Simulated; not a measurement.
Comparisons within one model: short-period [001] superlattice in sp3s* tight binding. A value that a table varies takes the place of the one given here.

Planes alternate anion, cation along [001], a/4 apart; at zero in-plane momentum s, pz, s* form one block. All levels of A are shifted so that its Ev (lower root of [[Epa, Vxx], [Vxx, Epc]]) is 0, and those of B so that its Ev is -dEv. A monolayer is an anion plane and the cation plane above it; an anion between unlike cations takes the mean of the two anion levels; each bond takes the couplings of its cation. Block from an anion to the cation above: U with Vss/2 (s,s), Vsapc/2 (s,z), -Vscpa/2 (z,s), Vxx/2 (z,z), Vxapc/2 (s*,z), -Vpaxc/2 (z,s*); to the cation below: the same with the s-z and s*-z signs reversed. The cell of n + m monolayers is closed with the phase exp(2 pi i q). No spin-orbit coupling. In this block 2 (n + m) levels are filled.

For the two lowest empty levels at q = 0: energy, share of the cation weight on A, and Gamma character, the share of the cation amplitudes with Fourier index |j|/(n + m) < 1/4 along the stack (near 1: Gamma-like, near 0: folded from X).

Inputs chosen for the exercise (A near a published set for InAs, B for AlAs; the strain from their mismatch of about 7 % is left out; shifted at random, so the results belong to these values and not to a real crystal): pA = (-9.546, 0.909, -2.729, 3.713, 7.391, 6.722, -5.595, 1.835, 4.472, 3.04, 5.445, 3.373, 3.911) eV (order Esa, Epa, Esc, Epc, Exa, Exc, Vss, Vxx, Vxy, Vsapc, Vscpa, Vxapc, Vpaxc); pB = (-7.511, 0.98, -1.164, 3.594, 7.495, 6.717, -6.648, 1.875, 4.296, 5.112, 5.489, 4.523, 4.989) eV (the same for B); dEv = 0.67 eV (valence offset: Ev(B) lies this far below Ev(A)); a = 6.062 angstrom (lattice constant, taken common; strain is left out); nw = 8 (monolayers of A); n2 = 8 (monolayers of A); m2 = 7 (monolayers of B).

## Equal layers of growing thickness

n = m.

Lowest empty levels:

| n = m | layer (angstrom) | E1 (eV) | on A | Gamma | E2 (eV) | on A | Gamma |
|---|---|---|---|---|---|---|---|
| 2 | 6.1 | 1.1693 | 0.73 | 0.88 | 1.7842 | 0.22 | 0.00 |
| 3 | 9.1 | 1.0971 | 0.78 | 0.99 | 1.7147 | 0.08 | 0.02 |
| 4 | 12.1 | 1.0216 | 0.83 | 0.99 | 1.6734 | 0.04 | 0.00 |
| 6 | 18.2 | 0.8865 | 0.89 | 0.99 | 1.6382 | 0.01 | 0.00 |
| 8 | 24.2 | 0.7864 | 0.92 | 1.00 | 1.4008 | 0.90 | 0.97 |
| 10 | 30.3 | 0.7146 | 0.94 | 1.00 | 1.2273 | 0.92 | 0.99 |
| 12 | 36.4 | 0.6623 | 0.95 | 1.00 | 1.1008 | 0.93 | 0.99 |
| 14 | 42.4 | 0.6230 | 0.96 | 1.00 | 1.0047 | 0.94 | 0.99 |
| 18 | 54.6 | 0.5688 | 0.98 | 1.00 | 0.8685 | 0.96 | 1.00 |

What can be read from the table?

The lowest level is Gamma-like on all rows: the X levels of both layers lie too high to be reached. At n = 18 the lowest level lies 0.157 eV above the lowest bulk edge of the two crystals, with 98 % of its cation weight on A.

## Miniband width against barrier thickness

nw monolayers of A and m of B; lowest empty level at q = 0 and q = 1/2. The decay constant is ln(width(4)/width(6)) over two monolayers, each a/2 thick.

Lowest miniband:

| m | E(q = 0) (eV) | E(q = 1/2) (eV) | width (meV) | Gamma character |
|---|---|---|---|---|
| 1 | 0.5683 | 0.9872 | 418.941 | 0.99 |
| 2 | 0.6623 | 0.9093 | 246.983 | 0.99 |
| 3 | 0.7167 | 0.8617 | 145.061 | 1.00 |
| 4 | 0.7482 | 0.8329 | 84.741 | 0.99 |
| 5 | 0.7663 | 0.8158 | 49.584 | 0.99 |
| 6 | 0.7768 | 0.8058 | 28.999 | 1.00 |
| 8 | 0.7864 | 0.7963 | 9.921 | 1.00 |

decay constant = 0.1769 1/angstrom

How do the results move?

The width falls from 418.9 to 9.92 meV, as exp(-kappa d) with kappa = 0.177 1/angstrom, which stands for the decay constant of the barrier at this energy: each monolayer costs a factor 1.71. The level at q = 0 rises by 218 meV towards that of a single well.

## What each change does

A cell with n = n2 and m = m2. Each row changes one parameter from the base and keeps the others.

Results:

| case | E1 (eV) | A share 1 | Gamma 1 | E2 (eV) | A share 2 | Gamma 2 |
|---|---|---|---|---|---|---|
| base | 0.7828 | 0.92 | 1.00 | 1.4043 | 0.90 | 0.98 |
| n2 = 10 | 0.7091 | 0.94 | 1.00 | 1.2330 | 0.92 | 0.99 |
| m2 = 9 | 0.7885 | 0.92 | 1.00 | 1.3987 | 0.90 | 0.98 |
| dEv = 0.77 eV | 0.7704 | 0.92 | 1.00 | 1.3910 | 0.90 | 0.98 |

What can be read from the table?

The largest shifts from the base row, up to three for each result and ties (the steps differ in size, so this ranks the rows, not the parameters). E1 (eV): n2 -0.0737, dEv -0.0124, m2 +0.0056. A share 1: n2 +0.02; unchanged at the printed digits by m2 and dEv. Gamma 1: unchanged at the printed digits by n2, m2 and dEv. E2 (eV): n2 -0.1713, dEv -0.0133, m2 -0.0056. A share 2: n2 +0.02; unchanged at the printed digits by m2 and dEv. Gamma 2: n2 +0.01; unchanged at the printed digits by m2 and dEv.

A small program: `OMP_NUM_THREADS=1 python calculate.py 1452785 1452786 out.jsonl`; about 0.3 s, one thread, shared Intel(R) Xeon(R) Processor @ 2.30GHz.
